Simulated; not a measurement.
Diffusion-limited precipitation (Ham) of oxygen in silicon, with curvature and internal gettering. From one set of inputs to another, one input at a time. Computed by a small Python program. Command: `OMP_NUM_THREADS=1 python calculate.py 3026496 3026497 out.jsonl oxyprecip ladder`. One thread of a shared host (Intel(R) Xeon(R) Processor @ 2.30GHz), about 0.02 s of CPU time with the checks.

N equal spheres grow from a supersaturated solution; each draws the steady flux of an isolated sphere, and the matrix concentration C falls as they grow.

The inputs printed are set A. Inputs not listed in the table keep their values of set A, so the rows need not describe a real material.

Inputs (values chosen for the exercise, modelled on interstitial oxygen and iron in Czochralski silicon):

| quantity | value | unit |
|---|---|---|
| oxygen concentration C0 | 1e+18 | 1/cm^3 |
| solubility prefactor | 8.9e+22 | 1/cm^3 |
| solubility energy | 1.52 | eV |
| diffusion prefactor | 0.13 | cm^2/s |
| diffusion energy | 2.53 | eV |
| oxygen density in the precipitate C_p | 4.6e+22 | 1/cm^3 |
| interface energy gamma | 0.31 | J/m^2 |
| precipitate density N | 4.9e+08 | 1/cm^3 |
| starting radius r0 | 3.8 | nm |
| temperature T | 800 | C |
| time t | 1.9 | h |
| metal diffusion prefactor | 0.0011 | cm^2/s |
| metal diffusion energy | 0.65 | eV |
| gettering temperature T_g | 600 | C |

Constants: k_B = 8.617333262e-05 eV/K; k_B = 1.380649e-23 J/K.

Method:
- C* and D are prefactor x exp(-energy/(k_B T)); S = C0/C*; capillary length l = 2 gamma/(C_p k_B T); critical radius r_c = l/ln S (strain ignored).
- Temperatures in kelvin are T(C) + 273.15.
- Final radius without curvature: r_f = (r0^3 + 3 (C0 - C*)/(4 pi N C_p))^(1/3); time constant tau = 1/(4 pi N D r_f). Early law: r^2 = r0^2 + 2 D t (C0 - C*)/C_p.
- dr/dt = D (C - C* exp(l/r))/(C_p r), C = C0 - (4 pi/3) N C_p (r^3 - r0^3), integrated adaptively (tolerance 1e-10); oxygen precipitated = C0 - C, its share of the excess = (C0 - C)/(C0 - C*).
- The precipitates act as perfect sinks: tau_g = 1/(4 pi N r D_m) with r after the time t, D_m = prefactor x exp(-energy/(k_B T_g)); mean spacing N^(-1/3).

Each row keeps all changes above it:

| input moved | from | to | oxygen precipitated (1/cm^3) | time constant tau (h) | gettering time tau_g (s) |
|---|---|---|---|---|---|
| set A | - | - | 2.9354e+12 | 1.2054e+04 | 1.8889e+03 |
| interface energy gamma (J/m^2) | 0.31 | 0.26 | 2.9363e+12 | 1.2054e+04 | 1.8888e+03 |
| oxygen concentration C0 (1/cm^3) | 1e+18 | 7.6e+17 | 2.1864e+12 | 1.3218e+04 | 1.9508e+03 |
| starting radius r0 (nm) | 3.8 | 1.1 | 9.3556e+11 | 1.3218e+04 | 3.7215e+03 |
| temperature T (C) | 800 | 1000 | 3.7401e+14 | 1.8653e+02 | 5.2679e+02 |
| diffusion prefactor (cm^2/s) | 0.13 | 0.11 | 2.9110e+14 | 2.2045e+02 | 5.7267e+02 |
| time t (h) | 1.9 | 5.2 | 1.3188e+15 | 2.2045e+02 | 3.4613e+02 |
| precipitate density N (1/cm^3) | 490000000 | 8e+10 | 1.7960e+17 | 7.3797e+00 | 2.2522e+00 |

Which inputs carry the difference?

Oxygen precipitated goes from 2.94e12 to 1.80e17, a factor 61200 in all. The largest single move comes from temperature T (a factor 400), and starting radius r0 works against it (a factor 0.428). Time constant tau goes from 12100 to 7.38, a factor 6.12e-4 in all. The largest single move comes from temperature T (a factor 0.0141). Gettering time tau_g goes from 1890 to 2.25, a factor 0.00119 in all. The largest single move comes from precipitate density N (a factor 0.00651), and starting radius r0 works against it (a factor 1.91). The single moves hold for this order of the switches; the total does not depend on the order.

Caution (all rows): one size class, no nucleation, no strain and no self-interstitials: real distributions coarsen, and the sinks work only while the metal is supersaturated.

Extremes, crossings and ranges named in words are read from the listed rows.
